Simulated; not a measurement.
Sublimation growth of silicon carbide: vapour species, transport through an inert gas, growth rate and heat balance. From one set of inputs to another, one input at a time. Computed by a small Python program. Command: `OMP_NUM_THREADS=1 python calculate.py 3121506 3121507 out.jsonl pvt ladder`. One thread of a shared host (Intel(R) Xeon(R) Processor @ 2.30GHz), about 0.01 s of CPU time with the checks.

One-dimensional transport from source to seed; both surfaces are in equilibrium with SiC and carbon. Silicon is in excess in the vapour, so the carbon flux sets the growth. Molar volume of SiC 12.47 cm^3/mol; masses 28.09, 68.18 and 52.11 g/mol for Si, Si2C and SiC2.

The inputs printed are set A. Inputs not listed in the table keep their values of set A, so the rows need not describe a real material.

Inputs (values chosen for the exercise, of the order of those over SiC in contact with graphite):
```
quantity,value,unit
A(Si),12.81,-
B(Si),27520,K
A(Si2C),14.95,-
B(Si2C),34130,K
A(SiC2),15.07,-
B(SiC2),34030,K
seed temperature T,2340,K
source less seed temperature,26,K
gap L,5.9,cm
inert gas pressure p,5500,Pa
diffusivity at 273 K and 1e5 Pa,0.14,cm^2/s
temperature exponent of D,1.73,-
sticking coefficient alpha,1,-
thermal conductivity of the crystal,0.29,W/(cm K)
heat released per mole of SiC,577,kJ/mol
boule length,3.7,cm
```

Constants: k_B = 1.380649e-23 J/K; u = 1.6605390666e-27 kg; N_A = 6.02214076e+23 1/mol.

Method:
- log10(p_i/Pa) = A_i - B_i/T.
- Si/C = (p_Si + 2 p_Si2C + p_SiC2)/(p_Si2C + 2 p_SiC2); the carbon carried is p_Si2C + 2 p_SiC2.
- D = D0 (T_m/273)^n (1e5/p) at the mean temperature T_m. Flux of species i: J_i = (p_source - p_seed)/(R_d + R_i), R_d = k_B T_m L/D, R_i = 2 sqrt(2 pi m_i k_B T_m)/alpha for the two surfaces. Growth rate = (J_Si2C + 2 J_SiC2) V_m/N_A.
- Excess silicon = (J_Si + 2 J_Si2C + J_SiC2)/(J_Si2C + 2 J_SiC2) - 1.
- The heat of growth q = rate x heat/V_m must flow back through the boule and raises its face by q h/k. With the back of the boule held at T, the face sits at T + x where x = q(T + x, dT - x) h/k; other heat flows are left out.

Each row keeps all changes above it:
```
input moved,from,to,rate with self-heating (mm/h),Si/C in the vapour at the seed,excess silicon per SiC grown
set A,-,-,0.00165,2.1217,0.84885
boule length (cm),3.7,2,0.00165,2.1217,0.84885
diffusivity at 273 K and 1e5 Pa (cm^2/s),0.14,0.085,0.00100,2.1217,0.84870
thermal conductivity of the crystal (W/(cm K)),0.29,0.17,0.00100,2.1217,0.84870
gap L (cm),5.9,3.7,0.00160,2.1217,0.84883
source less seed temperature (K),26,57,0.00440,2.1217,0.80361
inert gas pressure p (Pa),5500,3000,0.00805,2.1217,0.80389
seed temperature T (K),2340,2550,0.10449,1.6150,0.43622
```

Which inputs carry the difference?

Rate with self-heating goes from 0.00165 to 0.104, a factor 63.2 in all. The largest single move comes from seed temperature T (a factor 13.0), and diffusivity at 273 K and 1e5 Pa works against it (a factor 0.608). Si/C in the vapour at the seed goes from 2.12 to 1.61, a factor 0.761 in all. The largest single move comes from seed temperature T (a factor 0.761). Excess silicon per SiC grown goes from 0.849 to 0.436, a factor 0.514 in all. The largest single move comes from seed temperature T (a factor 0.543). The single moves hold for this order of the switches; the total does not depend on the order.

Extremes, crossings and ranges named in words are read from the listed rows.
